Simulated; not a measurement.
Charge stability of a double quantum dot, constant-interaction model with a charge sensor: one step of the calculation.

Capacitance matrix C = [[C1, -Cm], [-Cm, C2]], C1 = G1 + X1 + Cm + L1, C2 = G2 + X2 + Cm + L2. Gate charges n1 = (G1 V1 + X1 V2)/q, n2 = (X2 V1 + G2 V2)/q. The state (N1, N2) has U = (1/2) d^T E d with d = (N1 - n1, N2 - n2) and E = q^2 C^(-1). Leads at 0 V; no tunnel coupling, spin or level spacing. The sensor reads s1 <N1> + s2 <N2>.

Question. Charging energies and lever arms. E = q^2 C^(-1) holds EC1, EC2 on the diagonal and ECm off it; the lever arms are A = C^(-1) [[G1, X1], [X2, G2]] (row: dot, column: gate).

Inputs (values chosen for the exercise): gate 1 to dot 1 G1 = 2.9 aF; gate 2 to dot 2 G2 = 2.6 aF; gate 2 to dot 1 X1 = 0.54 aF; gate 1 to dot 2 X2 = 0.19 aF; between the dots Cm = 2.7 aF; dot 1 to leads and ground L1 = 10 aF; dot 2 to leads and ground L2 = 13 aF; voltage of gate 1 V1 = 58.2 mV; voltage of gate 2 V2 = 28.6 mV.

Constants: q = 1.602176634e-19 C. Results are converted to the units shown.

Wanted: C; E; lever arms; gate charges.

Answer.

C (aF):
```
       1      2
1  16.14   -2.7
2   -2.7  18.49
```

E (meV):
```
       1     2
1  10.18  1.49
2   1.49  8.88
```

lever arms (eV/V):
```
        1       2
1  0.1859  0.0584
2  0.0374  0.1491
```

gate charges: n1 1.150, n2 0.533

ECm is 15.6 % of the geometric mean of EC1 and EC2.

Numbers from a small program (`OMP_NUM_THREADS=1 python calculate.py 2470122 2470123 out.jsonl`; about 0.01 s on one thread of a shared Intel Xeon 2.30GHz).
